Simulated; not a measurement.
Inside a calculation. Model: interface traps by the conductance method, a continuum of levels.

A small program, about 0.01 s, one thread, Intel Xeon 2.30GHz (shared host): `OMP_NUM_THREADS=1 python calculate.py 2030049 2030050 out.jsonl` Printed values are rounded.

MOS capacitor on an n-type substrate; psi is the band bending, negative in depletion; only majority carriers are counted. The traps exchange electrons with the conduction band; their admittance lies in parallel with Cd, and that pair in series with Cox and Rs. w = 2 pi f.

Parameters, values chosen for the exercise; band and dielectric values close to those of 4H silicon carbide: temperature T = 250 K; relative permittivity eps_r = 9.6; donor density Nd = 4.1e17 cm^-3; equivalent oxide thickness EOT = 3.5 nm; band bending psi ps = -0.153 V; capture cross-section for electrons sn = 3.4e-17 cm^2; thermal velocity vth = 1.7e7 cm/s; interface trap density Dit = 5.2e10 cm^-2 eV^-1; series resistance times area Rs = 0 ohm cm^2; signal frequency f = 14000 Hz.

Constants: q = 1.602176634e-19 C, kB = 1.380649e-23 J/K, Vt = kB T/q, eps0 = 8.8541878128e-14 F/cm where lengths are in cm. Results are converted to the units shown.

## Capacitances and time constant

Cox = 3.9 eps0/EOT, LD = sqrt(eps0 eps_r Vt/(q Nd)), u = psi/Vt, Cd = (eps0 eps_r/(sqrt(2) LD)) |exp(u) - 1|/sqrt(exp(u) - u - 1); ns = Nd exp(u); tau = 1/(sn vth ns), Cit = q Dit (Dit per eV).

Cox = 986.609 nF/cm^2
Cd = 460.430 nF/cm^2
ns = 3.37629e14 cm^-3
tau = 5.12428e-6 s
Cit = 8.33132 nF/cm^2

## Parallel conductance and capacitance

With x = w tau: Gp/w = Cit ln(1 + x^2)/(2 x), Cp = Cd + Cit arctan(x)/x.

x = 0.450755
Gp/w = 1.70939 nF/cm^2
Cp = 468.257 nF/cm^2

The peak of Gp/w lies at x = 1.98 with the height 0.402 Cit; this frequency gives 0.205 Cit.

## What the bridge reads

Z = Rs + 1/(i w Cox) + 1/(Gp + i w Cp); the bridge reads 1/Z = Gm + i w Cm.

Cm = 317.547 nF/cm^2
Gm/w = 0.786110 nF/cm^2

## Extraction from the readings

Ignoring Rs: Gp/w = w Cox^2 Gm/[Gm^2 + w^2 (Cox - Cm)^2].

extracted Gp/w = 1.70939 nF/cm^2

With Rs = 0 this returns Gp/w exactly.

Cost: the run behind this took under 0.01 s (wall time) on one thread of Intel Xeon at 2.3 GHz. The machine was shared with other jobs.
